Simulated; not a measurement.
Sublimation growth of silicon carbide: vapour species, transport through an inert gas, growth rate and heat balance: one step, computed by a small program. Command: `OMP_NUM_THREADS=1 python calculate.py 3120492 3120493 out.jsonl pvt walk`. One thread of a shared host (Intel(R) Xeon(R) Processor @ 2.30GHz), about 0.01 s of CPU time with the checks.

One-dimensional transport from source to seed; both surfaces are in equilibrium with SiC and carbon. Silicon is in excess in the vapour, so the carbon flux sets the growth. Molar volume of SiC 12.47 cm^3/mol; masses 28.09, 68.18 and 52.11 g/mol for Si, Si2C and SiC2.

Problem. Vapour at seed and source. log10(p_i/Pa) = A_i - B_i/T. Si/C = (p_Si + 2 p_Si2C + p_SiC2)/(p_Si2C + 2 p_SiC2); the carbon carried is p_Si2C + 2 p_SiC2.

Inputs (values chosen for the exercise, of the order of those over SiC in contact with graphite):
```
quantity                      value  unit
A(Si)                         12.81     -
B(Si)                         27480     K
A(Si2C)                       14.95     -
B(Si2C)                       34150     K
A(SiC2)                       15.12     -
B(SiC2)                       34110     K
seed temperature T             2480     K
source less seed temperature    100     K
```

Give: pressures at the seed; pressures at the source; Si/C in the vapour at the seed; total at the source; ratio of carbon carried, source over seed.

Solution.

pressures at the seed (Pa): Si 53.62, Si2C 15.13, SiC2 23.23

pressures at the source (Pa): Si 144.2, Si2C 51.7, SiC2 79.3

Si/C in the vapour at the seed = 1.739

total at the source = 275.1 Pa

ratio of carbon carried, source over seed = 3.414

Si is the main species at the seed.
